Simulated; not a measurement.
From equilibrium yield back to source per H2 in the feed y_s: gas equilibrium in the Si-H-Cl system over solid silicon: deposition, etching and selectivity. Computed by a small Python program. Command: `OMP_NUM_THREADS=1 python calculate.py 3002356 3002357 out.jsonl sicl inv`. One thread of a shared host (Intel(R) Xeon(R) Processor @ 2.30GHz), about 0.4 s of CPU time with the checks.

Ideal gas over pure silicon; species H2, HCl, SiCl4, SiHCl3, SiH2Cl2, SiCl2; Cl2 and SiH4 are negligible. Pressures in bar.

Inputs (values chosen for the exercise, modelled on the Si-H-Cl system):

| quantity | value | unit |
|---|---|---|
| temperature T | 1480 | K |
| pressure p | 1 | bar |
| HCl per H2 in the feed y_h | 0 | - |
| start: log10 p(HCl)/bar | -2 | - |
| largest number of steps | 60 | - |

Silicon source: SiH2Cl2.

dH of formation from Si, H2, Cl2 (kJ/mol): HCl -94.46, SiCl4 -656.6, SiHCl3 -495.7, SiH2Cl2 -323.8, SiCl2 -170.5

dS of formation (J/(mol K)): HCl 6.14, SiCl4 -129, SiHCl3 -106, SiH2Cl2 -93.7, SiCl2 36.2

Constants: R = 8.314462618 J/(mol K).

Method:
- Per H2: Cl = 2 y_s + y_h, H = 2 + 2 y_s + y_h, Si = y_s. Cl/H is conserved; Si/Cl is not.
- K_i = exp[-(dH_i - T dS_i)/(R T)]. Eliminating Cl2 with HCl, a species SiH_a Cl_c has p = K_i K_HCl^(-c) p(HCl)^c p(H2)^((a - c)/2) =: Q_i p(HCl)^c p(H2)^((a - c)/2).
- Two unknowns: for a trial p(HCl), p(H2) follows from the sum of pressures = p; the residual is r = log10[(sum c p)/(2 p(H2) + sum a p)] - log10(Cl/H), the sums running over all species with c chlorine and a hydrogen atoms, HCl included.
- Newton steps in log10 p(HCl) with a backward difference of 1e-6; where no p(H2) fits (a dash) the trial is lowered by 0.5 and later steps stay below it, by halving; the larger root for p(H2) is taken; stop at |r| < 1e-10.
- (Si/Cl) in equilibrium = sum of silicon species/(sum c p). Yield = 1 - (Si/Cl)eq/(Si/Cl)feed: positive for deposition, negative for etching. The feed is at the boundary when y_s/(Cl per H2) equals the equilibrium ratio.

Task: A run gave the result below. Find the source per H2 in the feed y_s, known to lie between 0.0011 and 0.0031.

equilibrium yield = 0.9741789

Result:

Each step takes the trial c = (a f_b - b f_a)/(f_b - f_a), f being the result less the target and a, b, c the logarithms of the listed values; c replaces end b, the old b replaces a if the sign of f changed, and otherwise f_a is halved.

Scan of the range:

| source per H2 in the feed y_s | equilibrium yield |
|---|---|
| 0.00110 | 0.982323 |
| 0.00131 | 0.979068 |
| 0.00155 | 0.975393 |
| 0.00185 | 0.970866 |
| 0.00219 | 0.965820 |
| 0.00261 | 0.959710 |
| 0.00310 | 0.952746 |

False position (Illinois rule, in the logarithm of the input) inside the bracket:

| step | end a | end b | trial | equilibrium yield |
|---|---|---|---|---|
| 1 | 0.00155000 | 0.00185000 | 0.00162533 | 0.974250 |
| 2 | 0.00185000 | 0.00162533 | 0.00162973 | 0.974183 |
| 3 | 0.00185000 | 0.00162973 | 0.00163023 | 0.974175 |
| 4 | 0.00162973 | 0.00163023 | 0.00163000 | 0.974179 |

Equilibrium yield falls at every point of a 13-point scan of the range (every second point is shown), so one value fits; it is bracketed by 0.00155 and 0.00185. Answer: source per H2 in the feed y_s = 0.001630.
